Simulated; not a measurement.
Six-band k.p model of the valence band of a wurtzite crystal: sweeps and comparisons. A value that a table varies takes the place of the one given here.

At k = 0: E1 = D1c + D2c + Te + Le (pure HH); E2, E3 = Le + u +/- sqrt(u^2 + 2 D3c^2), u = (D1c - D2c + Te)/2, D1c = Dcr, D2c = D3c = Dso/3. The weight of LH in state 2 is fL = (E2 - Le)^2/((E2 - Le)^2 + 2 D3c^2). Relative strengths of transitions to the conduction band: for E perpendicular to c (TE) 1/2, fL/2, (1 - fL)/2; for E along c (TM) 0, 1 - fL, fL, with one momentum element for both directions.

Strain of a c-plane layer: exx = eyy = e_par, ezz = -2 (C13/C33) e_par; Le = D1 ezz + D2 (exx + eyy), Te = D3 ezz + D4 (exx + eyy).

Conduction edge: Ec = (top of the unstrained valence band) + Eg + (a1 + D1) ezz + (a2 + D2)(exx + eyy).
Constants: kB = 8.617333262e-05 eV/K.

Values chosen for the exercise (near those of AlGaN; the results hold for these values, not for the real material): Dcr = -0.0696 eV (crystal-field splitting); Dso = 0.018 eV (spin-orbit splitting); Eg = 4.809 eV (direct gap at Gamma from the top of the unstrained valence band); a1 = -4.28 eV (gap potential along c); a2 = -11.93 eV (gap potential in the plane); D1 = -10.56 eV; D2 = 6.28 eV; D3 = 8.49 eV; D4 = -4.14 eV; C13 = 108 GPa; C33 = 403 GPa; T = 400 K (temperature); e_par = -0.0022 (exx = eyy of a c-plane layer).

## Strain and the order of the valence edges

Edges from the unstrained top. Degree of polarisation (TE - TM)/(TE + TM), each state weighted by exp(E/kT) alone (equal densities of states).

Results:
```
e_par (%),E1 (meV),E2 (meV),E3 (meV),fL,lowest transition (eV),polarisation
-2.00,-172.3,-183.9,-365.7,0.998,5.0483,0.988
-1.50,-145.4,-156.8,-274.9,0.995,5.0046,0.939
-1.00,-118.4,-129.1,-184.5,0.976,4.9609,0.684
-0.50,-91.5,-87.5,-108.0,0.220,4.9133,-0.078
0.00,-64.5,0.0,-77.5,0.012,4.8090,-0.760
0.50,-37.6,90.7,-50.1,0.004,4.7016,-0.956
1.00,-10.6,181.6,-23.0,0.002,4.5939,-0.992
1.50,16.3,272.6,4.0,0.001,4.4862,-0.998
2.00,43.2,363.7,31.0,0.001,4.3784,-0.999
```

E1 = E2 requires Dcr + Te = 0, which here falls at e_par = -0.54 %, inside the sweep: state 1 is on top for smaller e_par and state 2 beyond. The polarisation goes from +0.99 to -1.00 and changes sign between -1.00 and -0.50 %; the lowest transition moves by -167 meV per 1 % on average.

## Crystal field against spin-orbit coupling

No strain; Dcr is varied.

Results:
```
Dcr (meV),Dcr/Dso,E1 (meV),E2 (meV),E3 (meV),E1 - E2 (meV),E1 - E3 (meV),fL
-48.0,-2.67,-42.0,1.3,-55.3,-43.3,13.3,0.023
-24.0,-1.33,-18.0,2.2,-32.2,-20.2,14.2,0.065
-12.0,-0.67,-6.0,3.4,-21.4,-9.4,15.4,0.136
-6.0,-0.33,0.0,4.4,-16.4,-4.4,16.4,0.211
0.0,0.00,6.0,6.0,-12.0,0.0,18.0,0.333
6.0,0.33,12.0,8.5,-8.5,3.5,20.5,0.500
12.0,0.67,18.0,12.0,-6.0,6.0,24.0,0.667
24.0,1.33,30.0,21.4,-3.4,8.6,33.4,0.864
48.0,2.67,54.0,43.6,-1.6,10.4,55.6,0.964
```

At Dcr = 0 the cubic pattern returns: E1 = E2, E3 lies Dso = 18.0 meV lower and fL = 0.333 (1/3). For large positive Dcr, E1 - E2 tends to 2 Dso/3 = 12.0 meV (last row 10.4) and state 2 turns LH-like; for negative Dcr state 2 rises to the top and turns CH-like (98 % in the first row). In every row the two splittings add up to Dcr + Dso and multiply to (2/3) Dcr Dso.

## What each parameter does

Splittings at k = 0 under the strain, fL and the lowest transition. Each row changes one parameter from the base and keeps the others.

Results:
```
case,E1 - E2 (meV),E1 - E3 (meV),fL,lowest transition (eV)
base,-36.85,13.47,0.0293,4.8559
C33 = 483.6 GPa,-38.47,13.43,0.0275,4.8568
D1 = -8.448 eV,-36.85,13.47,0.0293,4.8559
D3 = 6.792 eV,-38.79,13.42,0.0272,4.8560
a2 = -9.544 eV,-36.85,13.47,0.0293,4.8454
Dso = 0.0144 eV,-37.55,10.58,0.0203,4.8561
D4 = -4.968 eV,-33.32,13.59,0.0339,4.8558
Dcr = -0.08352 eV,-50.45,13.15,0.0181,4.8561
C13 = 129.6 GPa,-34.91,13.53,0.0317,4.8548
```

The largest shifts from the base row, up to three for each result and ties (the steps differ in size, so this ranks the rows, not the parameters). E1 - E2 (meV): Dcr -13.60, D4 +3.53, D3 -1.95; unchanged at the printed digits by D1 and a2. E1 - E3 (meV): Dso -2.90, Dcr -0.32, D4 +0.11; unchanged at the printed digits by D1 and a2. fL: Dcr -0.0112, Dso -0.0090, D4 +0.0046; unchanged at the printed digits by D1 and a2. lowest transition (eV): a2 -0.0105, C13 -0.0011, C33 +0.0009; unchanged at the printed digits by D1. D1 and D2 shift all valence edges and the conduction edge alike, so they drop out of splittings and transitions.

(a small program, `OMP_NUM_THREADS=1 python calculate.py 1081041 1081042 out.jsonl`, Intel(R) Xeon(R) Processor @ 2.30GHz, 1 thread, shared host, about 0.01 s.)
